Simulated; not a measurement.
From time to remove the oxide in vacuum back to evaporation coefficient alpha of SiO: silicon, its oxide and volatile SiO: active and passive oxidation, oxide removal in vacuum and hydrogen. Computed by a small Python program. Command: `OMP_NUM_THREADS=1 python calculate.py 3008675 3008676 out.jsonl sioeq inv`. One thread of a shared host (Intel(R) Xeon(R) Processor @ 2.30GHz), about 0.01 s of CPU time with the checks.

Ideal gases, pure solids, standard pressure 1e5 Pa; N_Si = 49.9 atoms/nm^3, N_ox = 22.1 SiO2/nm^3, masses SiO 44.085 u and O2 31.998 u.

Inputs (values chosen for the exercise, modelled on the Si-O-H system):

| quantity | value | unit |
|---|---|---|
| dH of Si + SiO2 -> 2 SiO(g) | 698.7 | kJ/mol |
| dS of Si + SiO2 -> 2 SiO(g) | 332 | J/(mol K) |
| temperature T | 1060 | K |
| oxide thickness d | 2.3 | nm |

Constants: R = 8.314462618 J/(mol K); u = 1.6605390666e-27 kg; k_B = 1.380649e-23 J/K.

Method. At the Si/SiO2 contact p_eq(SiO) = 1e5 Pa x exp[-(dH - T dS)/(2 R T)]. Free evaporation: flux = alpha p_eq/sqrt(2 pi M k_B T); two SiO remove one SiO2, so the oxide thins at flux/(2 N_ox).

Task: A run gave the result below. Find the evaporation coefficient alpha of SiO, known to lie between 0.007 and 0.022.

time to remove the oxide in vacuum = 2273.938 s

Result:

Each step takes the trial c = (a f_b - b f_a)/(f_b - f_a), f being the result less the target and a, b, c the logarithms of the listed values; c replaces end b, the old b replaces a if the sign of f changed, and otherwise f_a is halved.

Scan of the range:

| evaporation coefficient alpha of SiO | time to remove the oxide in vacuum (s) |
|---|---|
| 0.00700 | 4171.05 |
| 0.00847 | 3447.15 |
| 0.01030 | 2834.70 |
| 0.01240 | 2354.63 |
| 0.01500 | 1946.49 |
| 0.01820 | 1604.25 |
| 0.02200 | 1327.15 |

False position (Illinois rule, in the logarithm of the input) inside the bracket:

| step | end a | end b | trial | time to remove the oxide in vacuum (s) |
|---|---|---|---|---|
| 1 | 0.0124000 | 0.0150000 | 0.0128755 | 2267.66 |
| 2 | 0.0124000 | 0.0128755 | 0.0128105 | 2279.18 |
| 3 | 0.0128755 | 0.0128105 | 0.0128400 | 2273.93 |
| 4 | 0.0128105 | 0.0128400 | 0.0128400 | 2273.94 |
| 5 | 0.0128105 | 0.0128400 | 0.0128400 | 2273.94 |
| 6 | 0.0128400 | 0.0128400 | 0.0128400 | 2273.94 |

Time to remove the oxide in vacuum falls at every point of a 13-point scan of the range (every second point is shown), so one value fits; it is bracketed by 0.0124 and 0.0150. The scan shows a pure power law with exponent -1.000, so scaling from any one row also gives the answer directly. Answer: evaporation coefficient alpha of SiO = 0.01284.

Caution: real oxides go by voids that nucleate and spread, which takes longer than uniform thinning.
